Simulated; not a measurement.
k.p theory built from an empirical-pseudopotential calculation at Gamma: sweeps and comparisons. A value that a table varies takes the place of the one given here.

Empirical pseudopotential on the fcc lattice, atoms at +/- tau, tau = a (1,1,1)/8, no spin-orbit coupling. H(G,G') = c (2 pi/a)^2 |k + G|^2 delta + VS(q) cos(q.tau) + i VA(q) sin(q.tau), q = G - G', c = hbar^2/2m0; k and G in units of 2 pi/a; VS at |q|^2 = 3, 8, 11 and VA at 3, 4, 11, in rydberg, zero elsewhere. The basis is fixed: all 65 G with |G|^2 up to Gcut. Energies are counted from the fourth level at Gamma.

k.p in the lowest n states at Gamma: H_nm = (E_n + c k^2) delta + 2 c k.<n|G|m>, k in 1/angstrom; with all states of the basis it is exact.

Empirical pseudopotential on the fcc lattice, atoms at +/- tau, tau = a (1,1,1)/8, no spin-orbit coupling. H(G,G') = c (2 pi/a)^2 |k + G|^2 delta + VS(q) cos(q.tau) + i VA(q) sin(q.tau), q = G - G', c = hbar^2/2m0; k and G in units of 2 pi/a; VS at |q|^2 = 3, 8, 11 and VA at 3, 4, 11, in rydberg, zero elsewhere. The basis holds all G with |G|^2 up to a cut-off. Energies are counted from the fourth level at Gamma.

For a multiplet A of d_A states, W(B) = (4 c/(3 d_A)) sum over n in A, m in B and i = x, y, z of |<n|G_i|m>|^2 (G in 1/angstrom, <n|G_i|m> = sum_G c_n(G)* G_i c_m(G)); the mean inverse mass of A is 1 + sum_B W(B)/(E_A - E_B). Multiplets with W = 0 are left out.

Valence parameters: D(u) = c + 4 c^2 sum_m <n|u.G|m><m|u.G|n'>/(0 - E_m) on the valence triplet, in units of c, has eigenvalues L, M, M along [100] and (L + 2M + 2N)/3, (L + 2M - N)/3 twice along [111]; g1 = -(L + 2M)/3, g2 = -(L - M)/6, g3 = -N/6.

Constants: hbar^2/2m0 = 3.80998211 eV angstrom^2; Ry = 13.60569312 eV.

Inputs chosen for the exercise (near those of GaAs; not measured data): a = 5.636 angstrom (lattice constant); VS = (-0.236, 0.01, 0.061) Ry (symmetric form factors); VA = (0.072, 0.049, 0.012) Ry (antisymmetric form factors); Gcut = 16 (2 pi/a)^2 (largest |G|^2 of the fixed basis); VS3 = -0.236 Ry; VS8 = 0.01 Ry; VS11 = 0.061 Ry; VA3 = 0.072 Ry; VA4 = 0.049 Ry; VA11 = 0.012 Ry.

## How many bands a k.p model needs: band 5 from Gamma to L

Band 5 (counted from below) at k = f (0.5, 0.5, 0.5) 2 pi/a; n ends on whole multiplets.

Energies (eV):
```
f      n = 8  n = 15  n = 27  n = 65 (exact)
0.000  1.421   1.421   1.421           1.421
0.125  1.928   1.920   1.919           1.918
0.250  2.600   2.437   2.433           2.432
0.375  3.153   2.486   2.477           2.473
0.500  3.690   2.309   2.290           2.284
0.625  4.282   2.107   2.077           2.066
0.750  4.962   1.954   1.908           1.891
0.875  5.745   1.876   1.805           1.782
1.000  6.636   1.882   1.779           1.748
```

With n = 8 the band stays within 0.05 eV of the exact one up to f = 0.125 (error at L: +4.888 eV). With n = 15 the band stays within 0.05 eV of the exact one up to f = 0.625 (error at L: +0.135 eV). With n = 27 the band stays within 0.05 eV of the exact one over the whole line (error at L: +0.031 eV). A smaller basis can only raise a level. The exact band has its minimum on these points at f = 0.000; n = 8 puts it at f = 0.000.

## Convergence with the plane-wave basis

E_s is the lowest empty singlet, Ep its W to the valence triplet, m its mass.

Results:
```
cut-off  plane waves  E_s (eV)  Ep (eV)  m (m0)    g1    g2    g3
8                 27     1.363    17.96  0.0707  5.94  1.86  2.58
11                51     1.383    18.31  0.0705  5.92  1.96  2.53
12                59     1.422    18.30  0.0724  5.87  1.87  2.49
16                65     1.421    18.32  0.0722  5.89  1.87  2.49
19                89     1.420    18.32  0.0722  5.89  1.88  2.49
20               113     1.426    18.31  0.0725  5.88  1.86  2.49
24               137     1.427    18.31  0.0725  5.87  1.86  2.48
```

Against the last row, E_s errs most, by -0.064 eV, at cut-off 8, and by -0.001 eV in the last row but one. Ep varies by 2.0 % over the table and m by 2.9 %: the mass, near E_s/Ep, inherits the errors of both. Local form factors fix the converged values only roughly. The gap is a difference of two levels, so it need not converge steadily, and here it does not.

## What each form factor does (empirical-pseudopotential levels)

Lowest empty singlet and triplet at Gamma and the valence width there (fixed basis); lowest empty level at X = (1,0,0) and L = (1/2,1/2,1/2) from the valence top, these levels and that top with all |k + G|^2 up to 21. Singlet and triplet count orbital degeneracy. VS3 is VS at |q|^2 = 3, and so on. The row for a keeps the form factors fixed, so it is no model of a real expansion, which changes them too. Each row changes one parameter from the base and keeps the others.

Results:
```
case                singlet (eV)  triplet (eV)  X (eV)  L (eV)  width (eV)
base                       1.421         4.523   1.912   1.737      12.306
a = 5.692 angstrom         1.463         4.548   2.046   1.823      12.045
VS3 = -0.246 Ry            1.402         4.657   2.164   1.845      12.299
VS8 = 0 Ry                 0.974         4.611   1.880   1.529      12.460
VS11 = 0.051 Ry            0.925         4.368   1.667   1.410      12.510
VA3 = 0.062 Ry             1.335         4.409   1.715   1.651      12.277
VA4 = 0.039 Ry             1.410         4.347   1.883   1.579      12.277
VA11 = 0.002 Ry            1.645         4.528   2.034   1.809      12.225
```

The largest shifts from the base row, up to three for each result and ties (the steps differ in size, so this ranks the rows, not the parameters). singlet (eV): VS11 -0.496, VS8 -0.447, VA11 +0.224. triplet (eV): VA4 -0.176, VS11 -0.155, VS3 +0.134. X (eV): VS3 +0.251, VS11 -0.245, VA3 -0.197. L (eV): VS11 -0.327, VS8 -0.208, VA4 -0.159. width (eV): a -0.262, VS11 +0.204, VS8 +0.153.

A small program; command `OMP_NUM_THREADS=1 python calculate.py 1051030 1051031 out.jsonl`; about 1 s on one thread of a shared Intel(R) Xeon(R) Processor @ 2.30GHz.
